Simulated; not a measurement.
What each parameter does: finite square well with mass mismatch (envelope functions).

A square well of width L and depth V0, mass mw inside and mb outside, energies from the bottom of the well, c = hbar^2/2m0. k = sqrt(mw E/c), kappa = sqrt(mb (V0 - E)/c). psi and psi'/m are continuous at the walls (BenDaniel-Duke), so level n solves k L + 2 atan[(k/mw)/(kappa/mb)] = n pi.

Constants: hbar^2/2m0 = 3.80998211 eV angstrom^2.

Inputs chosen for the exercise (near those of a GaAs well in AlAs, Gamma valley only: the X edge of AlAs, about 0.2 eV up, is left out; the results hold for these values, not for the real material): L = 77 angstrom (well width); V0 = 1.021 eV (barrier height); mw = 0.0679 m0 (mass in the well); mb = 0.148 m0 (mass in the barrier).

Parabolic bands. Pb is the probability of level 1 in the barriers, (A^2/kappa)/(A^2/kappa + L/2 + sin(kL)/(2k)) with A = cos(kL/2).

Results for these values:
```
case  E1 (eV)  bound levels      Pb  V0 - E1 (eV)
base   0.0569             4  0.0120        0.9641
```

What happens to each result for V0 = 1.174 eV, all else kept?

Answer: E1 rises from 0.0569 to 0.0586; bound levels does not change at the printed digits; Pb falls from 0.0120 to 0.0102; V0 - E1 rises from 0.9641 to 1.1154.

The same for each parameter in turn:
```
case             E1 (eV)  bound levels      Pb  V0 - E1 (eV)
base              0.0569             4  0.0120        0.9641
L = 85 angstrom   0.0487             4  0.0095        0.9723
V0 = 1.174 eV     0.0586             4  0.0102        1.1154
mw = 0.0611 m0    0.0604             4  0.0137        0.9606
mb = 0.185 m0     0.0543             4  0.0123        0.9667
```

Run: a small program, `OMP_NUM_THREADS=1 python calculate.py 1250939 1250940 out.jsonl`; Intel(R) Xeon(R) Processor @ 2.30GHz, one thread, shared host; about 0.01 s of CPU time with all checks.
